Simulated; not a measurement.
Electron mobility of a polar semiconductor by Rode's iterative solution of the Boltzmann equation. Changing the high-frequency permittivity eps_inf. Computed by a small Python program. Command: `OMP_NUM_THREADS=1 python calculate.py 3018384 3018385 out.jsonl rode sweep`. One thread of a shared host (Intel(R) Xeon(R) Processor @ 2.30GHz), about 0.02 s of CPU time with the checks.

The distribution is f(E) + e F l(E) (-df/dE) cos(theta) for a weak field F, theta counted from the force; l(E) is a mean free path. Elastic processes enter by their momentum rate, polar optical phonons by out- and in-scattering terms. One valley only: where upper valleys lie close, measured mobilities are lower. The density n is prescribed, even where a narrow-gap material would have more intrinsic carriers.

Inputs (values chosen for the exercise, modelled on AlN):

| quantity | value | unit |
|---|---|---|
| effective mass m | 0.325 | m_0 |
| static permittivity eps_s | 8.5 | - |
| density rho | 3260 | kg/m^3 |
| sound velocity v_l | 11300 | m/s |
| acoustic deformation potential D_A | 9.9 | eV |
| optical phonon energy hbar w | 112 | meV |
| piezoelectric coupling K | 0.11 | - |
| electron density n | 2.6e+15 | 1/cm^3 |
| compensation ratio C | 0.19 | - |
| temperature T | 250 | K |
| grid points per phonon energy s | 6 | - |
| iteration cap | 200 | - |

Band: parabolic. Elastic processes: acoustic, piezoelectric, impurity.

Constants: k_B = 8.617333262e-05 eV/K; m_0 = 9.1093837015e-31 kg; e = 1.602176634e-19 C; hbar = 1.054571817e-34 J s; eps_0 = 8.8541878128e-12 F/m; k_B = 1.380649e-23 J/K; hbar = 6.582119569e-16 eV s.

Method:
- Parabolic band: E = hbar^2 k^2/(2 m), speed v = hbar k/m, states per spin, volume and energy g(E) = m k/(2 pi^2 hbar^2). Masses are multiplied by m_0 and all formulas are in SI units.
- The reduced Fermi level eta = E_F/(k_B T) solves n = 2 Z int g f dE with f = 1/(1 + exp(x - eta)) (Z = 1 unless valleys are given); screening length L_s = sqrt(eps_s eps_0 k_B T/(e^2 dn/deta)), dn/deta = 2 Z int g f (1 - f) dE.
- Integrals over x = E/(k_B T) use 160 Gauss-Legendre points in u = sqrt(x) from 0 to sqrt(max(eta, 0) + 32).
- N_I = n (1 + C)/(1 - C).
- Phonon occupation N_q = 1/(exp(hbar w/(k_B T)) - 1).
- Acoustic deformation potential (elastic, equipartition, absorption and emission together): 1/tau = 2 pi k_B T D_A^2 g(E)/(hbar rho v_l^2).
- Piezoelectric (elastic, unscreened, momentum relaxation): 1/tau = e^2 K^2 k_B T m (1 + 2 alpha E)/(2 pi eps_s eps_0 hbar^3 k), with alpha = 0 for a parabolic band.
- Singly charged impurities, momentum relaxation: 1/tau = N_I e^4 m (1 + 2 alpha E) Phi/(8 pi (eps_s eps_0)^2 hbar^3 k^3), with alpha = 0 for a parabolic band.
- Brooks-Herring: Phi = ln(1 + b) - b/(1 + b), b = 4 k^2 L_s^2.
- Polar optical, unscreened: W = e^2 w (1/eps_inf - 1/eps_s) m (1 + 2 alpha E') ln|(k + k')/(k - k')| / (4 pi eps_0 hbar^2 k), times N_q for absorption (E' = E + hbar w) and N_q + 1 for emission (E' = E - hbar w > 0), with alpha = 0 for a parabolic band; mean cosine of the angle <cos> = (k^2 + k'^2)/(2 k k') - 1/ln|(k + k')/(k - k')|.
- Energy grid E_j = (j + 1/2) hbar w/s, j = 0, 1, ..., up to (max(eta, 0) + 18) k_B T, so that E_j +/- hbar w are grid points; l = 0 beyond the grid; integrals are sums times the spacing.
- With f' = f(E'): out-scattering S_o = sum over absorption and emission of W (1 - f')/(1 - f); nu = sum of elastic rates; the in-scattering weights are c+ = W_abs <cos> (1 - f')/(1 - f) for E' = E + hbar w and c- likewise for emission.
- Iteration: l_new(E) = [v(E) + c+ l(E + hbar w) + c- l(E - hbar w)]/(nu + S_o), from l = 0.
- mu = e sum g v l f (1 - f) / (3 k_B T sum g f) over the grid; stop when mu changes by less than 1e-8 of itself.
- Self-energy RTA: l = v/(nu + S_o), the first iteration. Momentum RTA: l = v/(nu + S_o - c+ v(E + hbar w)/v - c- v(E - hbar w)/v), listed only where the denominator is positive on the whole grid. The polar-only value solves the same system with nu = 0; the elastic value takes l = v/nu.

One run for each value:

| high-frequency permittivity eps_inf | polar-phonon mobility (cm^2/(V s)) | mobility mu (cm^2/(V s)) | error of the self-energy RTA (%) |
|---|---|---|---|
| 3.40 | 2.9340e+03 | 1248.2 | -7.6919 |
| 4.09 | 4.0816e+03 | 1419.3 | -6.5932 |
| 4.78 | 5.6550e+03 | 1573.1 | -5.5780 |
| 5.48 | 7.9859e+03 | 1714.3 | -4.6215 |
| 6.17 | 1.1654e+04 | 1841.4 | -3.7393 |
| 6.86 | 1.8409e+04 | 1959.1 | -2.9015 |
| 7.55 | 3.4976e+04 | 2071.7 | -2.0728 |
| 8.24 | 1.3948e+05 | 2198.6 | -1.0392 |

Over the rows, polar-phonon mobility (cm^2/(V s)) rises from 2930 to 139000 (exponent d ln y / d ln x 1.8 between the first rows and 16 between the last); mobility mu (cm^2/(V s)) rises from 1250 to 2200 (exponent d ln y / d ln x between 0.58 and 0.70); error of the self-energy RTA (%) rises from -7.69 to -1.04 (exponent d ln y / d ln x -0.83 between the first rows and -7.9 between the last). The polar mobility times (1/eps_inf - 1/eps_s) is constant: 517.8 in the first row and 517.8 in the last.

Extremes, crossings and ranges named in words are read from the listed rows.
